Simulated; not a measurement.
Changing the modulation frequency f: time-domain thermoreflectance: layered heat flow under a modulated pulse train, and what the signal ratio measures. Computed by a small Python program. Command: `OMP_NUM_THREADS=1 python calculate.py 3111114 3111115 out.jsonl tdtr sweep`. One thread of a shared host (Intel(R) Xeon(R) Processor @ 2.30GHz), about 0.1 s of CPU time with the checks.

Pulses repeat at 80 MHz; heat is laid down at the surface, all layers are isotropic.

Inputs (values chosen for the exercise, modelled on aluminium on GaAs): metal thickness d = 94 nm; metal conductivity = 130 W/(m K); metal heat capacity = 2.42 MJ/(m^3 K); boundary conductance G under the metal = 47 MW/(m^2 K); substrate conductivity kappa = 43.6 W/(m K); substrate heat capacity C = 1.74 MJ/(m^3 K); spot radius w (1/e^2, pump and probe) = 15 micrometre; delay t = 130 ps.

Stack: metal, substrate.

Method:
- Penetration depth sqrt(kappa/(pi f C)); effusivity sqrt(kappa C); cooling time of the metal d C_m/G; Kapitza length kappa/G.
- For radial wave number k and angular frequency W each layer has u = sqrt(4 pi^2 k^2 + i W C/kappa) and gamma = kappa u. Surface impedance from below: Z = 1/gamma for the substrate; a layer of thickness L maps Z to (Z + tanh(u L)/gamma)/(1 + gamma Z tanh(u L)); a boundary adds 1/G.
- Response per absorbed watt H(W) = 2 pi int_0^(2/w) Z(k, W) exp(-pi^2 k^2 w^2) k dk by 20 Gauss-Legendre points.
- Signal: X + iY = sum_(m = -M..M) H(2 pi (f + m f_r)) exp(i 2 pi m f_r t) exp(-pi (m/M)^2 x 4), f_r = 80 MHz, M = 4000, with H(-W) the complex conjugate of H(W); V_in = X, V_out = Y, ratio = -V_in/V_out.

One run for each value:
```
modulation frequency f (MHz)  ratio -V_in/V_out  phase of H(2 pi f) (degrees)  penetration depth (micrometre)
0.30                                      2.254                        -32.52                           5.156
0.55                                      2.375                        -33.32                           3.808
1.00                                      2.612                        -33.24                           2.824
1.80                                      2.923                        -32.93                           2.105
3.30                                      3.271                        -33.22                           1.555
6.00                                      3.586                        -35.10                           1.153
11.00                                     3.925                        -39.72                           0.852
20.00                                     4.868                        -47.59                           0.632
```

Describe the trends.

Over the rows, ratio -V_in/V_out rises from 2.25 to 4.87 (exponent d ln y / d ln x 0.086 between the first rows and 0.36 between the last); phase of H(2 pi f) (degrees) lies between -47.6 and -32.5 without a single trend; penetration depth (micrometre) falls from 5.16 to 0.632 (exponent d ln y / d ln x about -0.50 throughout).
